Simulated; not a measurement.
Worked calculation: formation energy of a charged point defect from supercell energies. Computed by a small Python program that keeps every step. Command: `OMP_NUM_THREADS=1 python calculate.py 3030614 3030615 out.jsonl formation walk`. One thread of a shared host (Intel(R) Xeon(R) Processor @ 2.30GHz), about 0.01 s of CPU time with the checks. Intermediate numbers are printed to about 6 digits and carried at full precision; extremes and crossings named in words are read from the listed rows.

The host is a compound AB. Making the defect adds n_A = -1, n_B = 0 atoms to the cell. All total energies are inputs. E_F is counted from the valence-band maximum (VBM); x = 0 is A-rich and x = 1 B-rich growth.

Inputs (values chosen for the exercise, with gap and screening modelled on GaN): gap E_g = 3.42 eV; E_VBM of the host cell = 1.958 eV; potential alignment dV = -0.14 eV; dielectric constant eps = 9.63; cell length L = 17.3 angstrom; mu_A of the pure element = -2.284 eV; formation enthalpy dH of AB = -2.71 eV; growth condition x = 0.52; Fermi level E_F = 0.82 eV; temperature T = 600 K; site density N_s = 5e+22 cm^-3.

Defect: vacancy of A. Supercell lattice: fcc.

charge states q: [1, 0, -1, -2]

E(defect, q) - E(host), in the order of q (eV): [1.741, 4.927, 8.87, 13.162]

Constants: e^2/(4 pi eps_0) = 14.39964548 eV angstrom; k_B = 8.617333262e-05 eV/K.

## Chemical potentials

dmu_A = x dH and dmu_B = (1 - x) dH, so that dmu_A + dmu_B = dH; mu = mu(element) + dmu. The reservoir term is sum n_i mu_i.

dmu_A = -1.4092 eV

dmu_B = -1.3008 eV

sum n_i mu_i = 3.6932 eV

## Image-charge corrections

Image-charge correction of a point charge in a neutralising background: E_corr = q^2 alpha e^2/(4 pi eps_0) / (2 eps L), alpha = 2.888282 for a fcc array with L the cube root of the volume.

E_corr (eV): (q=+1) 0.124821, (q=0) 0.000000, (q=-1) 0.124821, (q=-2) 0.499286

## Formation energies at E_F = 0

E_f(q, E_F) = [E(defect, q) - E(host)] - sum n_i mu_i + q (E_VBM + dV + E_F) + E_corr(q).

E_f(q, 0) (eV): (q=+1) -0.00938, (q=0) 1.23380, (q=-1) 3.48362, (q=-2) 6.33209

Caution: E_f at E_F = 0 is negative for at least one charge state, so in equilibrium E_F cannot reach the valence-band maximum.

## Transition levels and the lower envelope

eps(q/q') = [E_f(q', 0) - E_f(q, 0)]/(q - q'). U of state q is eps(q/q-1) - eps(q+1/q). The stable state at each E_F is the lowest line E_f(q, 0) + q E_F.

One-electron levels above the VBM (eV):
```
level     energy  U of the state between this level and the next
(+1/0)   1.24318                                         1.00664
(0/-1)   2.24982                                         0.59864
(-1/-2)  2.84846                                               -
```

Stable states:
```
q   from E_F (eV)  to E_F (eV)
+1        0.00000      1.24318
0         1.24318      2.24982
-1        2.24982      2.84846
-2        2.84846      3.42000
```

Stable in the gap, from the VBM up: +1, 0, -1, -2.

## The first and the last level

eps(q/q-1) = E_f(q - 1, 0) - E_f(q, 0).

level (+1/0) = 1.24318 eV

level (-1/-2) = 2.84846 eV

## Concentrations at the given E_F and T

E_f(q, E_F) = E_f(q, 0) + q E_F. c_q = N_s exp(-E_f(q, E_F)/k_B T), with all degeneracy factors one and no vibrational entropy.

Charge states:
```
q   E_f (eV)  c_q (cm^-3)        share
+1   0.81062  7.76337e+15  9.99721e-01
0    1.23380  2.16524e+12  2.78827e-04
-1   2.66362  2.11609e+00  2.72498e-16
-2   4.69209  1.93725e-17  2.49468e-33
```

lowest formation energy = 0.810621 eV

total concentration = 7.76553e+15 cm^-3

mean charge = 0.999721 e

State +1 holds 100.0 % of the defects.

## Fermi level and growth conditions

Each entry is the lowest E_f over q.

Lowest formation energy (eV):
```
E_F (eV)  stable q  A-rich, x = 0   x = 0.5  B-rich, x = 1
0.000           +1        1.39982   0.04482       -1.31018
0.428           +1        1.82782   0.47282       -0.88218
0.855           +1        2.25482   0.89982       -0.45518
1.282            0        2.64300   1.28800       -0.06700
1.710            0        2.64300   1.28800       -0.06700
2.138            0        2.64300   1.28800       -0.06700
2.565           -1        2.32782   0.97282       -0.38218
2.992           -2        1.75729   0.40229       -0.95271
3.420           -2        0.90129  -0.45371       -1.80871
```

Going from A-rich to B-rich growth shifts every line by -2.710 eV and moves no transition level. The slope of the envelope is the stable charge, so E_f is highest in the rows from E_F = 1.28 to 2.14 eV, where the neutral state is stable, and it falls on both sides: the defect is amphoteric and compensates either doping. Under B-rich growth E_f is negative in every row: the host would not be stable against this defect at that limit.

## What the corrections do to the levels

Levels eps(q/q-1) with the terms q dV and E_corr left out or kept.

Levels above the VBM (eV):
```
level      raw  with alignment  with image charge  with both
(+1/0)   1.228           1.368            1.10318    1.24318
(0/-1)   1.985           2.125            2.10982    2.24982
(-1/-2)  2.334           2.474            2.70846    2.84846
```

Alignment moves every level by -dV = +0.140 eV. The image term moves eps(q/q-1) by (1 - 2q) E_corr(1): (+1/0) by -0.125, (0/-1) by +0.125, (-1/-2) by +0.374 eV, donor levels down and acceptor levels up. It adds 2 E_corr(1) = 0.250 eV to every U.

Checks made by the program: envelope against a direct minimum on a grid (relative difference below 1e-10).
